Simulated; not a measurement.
From one set of inputs to another, one input at a time: photoconductance decay in a wafer: bulk and surface recombination modes, and iron detection by pair splitting. Computed by a small Python program. Command: `OMP_NUM_THREADS=1 python calculate.py 3113278 3113279 out.jsonl pcd ladder`. One thread of a shared host (Intel(R) Xeon(R) Processor @ 2.30GHz), about 0.04 s of CPU time with the checks.

Both faces of the wafer have the same S; injection is low and all coefficients are constant. x runs from -W/2 to W/2.

The inputs printed are set A. Inputs not listed in the table keep their values of set A, so the rows need not describe a real material.

Inputs (values chosen for the exercise, modelled on p-type silicon):
```
quantity                                   value         unit
thickness W                                  525   micrometre
diffusivity D                               25.9       cm^2/s
bulk lifetime tau_b without iron            2500  microsecond
surface recombination velocity S             250         cm/s
iron density [Fe]                        1.5e+12       1/cm^3
electron cross section of Fe_i           9.9e-15         cm^2
effective electron cross section of FeB  6.8e-16         cm^2
thermal velocity v_th                    1.1e+07         cm/s
```

Method:
- Even modes cos(a x) obey b tan b = S W/(2 D) with b = a W/2, odd modes sin(a x) obey -b cot b = S W/(2 D); each decays at the rate 1/tau_b + D a^2.
- tau_eff is the decay time of the first mode. The surface time is 1/(D a^2) of that mode; shortcuts for it are W/(2 S), W^2/(pi^2 D) and their sum, whose error is sum/surface time - 1.
- Low-injection rates add: 1/tau = 1/tau_eff + v_th sigma [Fe], with sigma of FeB before and of Fe_i after the pairs are split; [Fe] = C (1/tau_after - 1/tau_before), C = 1/(v_th (sigma_i - sigma_FeB)); a 1 % change needs about [Fe] = 0.01 C/tau_eff. The value for FeB is an effective one that includes re-emission from its level.

Each row keeps all changes above it:
```
input moved                                        from       to  tau_eff (microsecond)  surface time (microsecond)  drop of the lifetime (%)
set A                                                 -        -                 109.04                      114.01                    88.180
iron density [Fe] (1/cm^3)                      1.5e+12    4e+10                 109.04                      114.01                    29.990
electron cross section of Fe_i (cm^2)           9.9e-15  3.1e-15                 109.04                      114.01                    10.107
diffusivity D (cm^2/s)                             25.9     28.3                 108.33                      113.23                    10.050
bulk lifetime tau_b without iron (microsecond)     2500       48                  33.71                      113.23                     3.432
surface recombination velocity S (cm/s)             250    39000                   8.56                       10.42                     0.901
thickness W (micrometre)                            525      300                   3.30                        3.54                     0.350
effective electron cross section of FeB (cm^2)  6.8e-16    5e-16                   3.30                        3.54                     0.376
```

tau_eff goes from 109 to 3.30, a factor 0.0302 in all. The largest single move comes from surface recombination velocity S (a factor 0.254). Surface time goes from 114 to 3.54, a factor 0.0311 in all. The largest single move comes from surface recombination velocity S (a factor 0.0920). Drop of the lifetime goes from 88.2 to 0.376, a factor 0.00426 in all. The largest single move comes from surface recombination velocity S (a factor 0.263). The single moves hold for this order of the switches; the total does not depend on the order.

Extremes, crossings and ranges named in words are read from the listed rows.
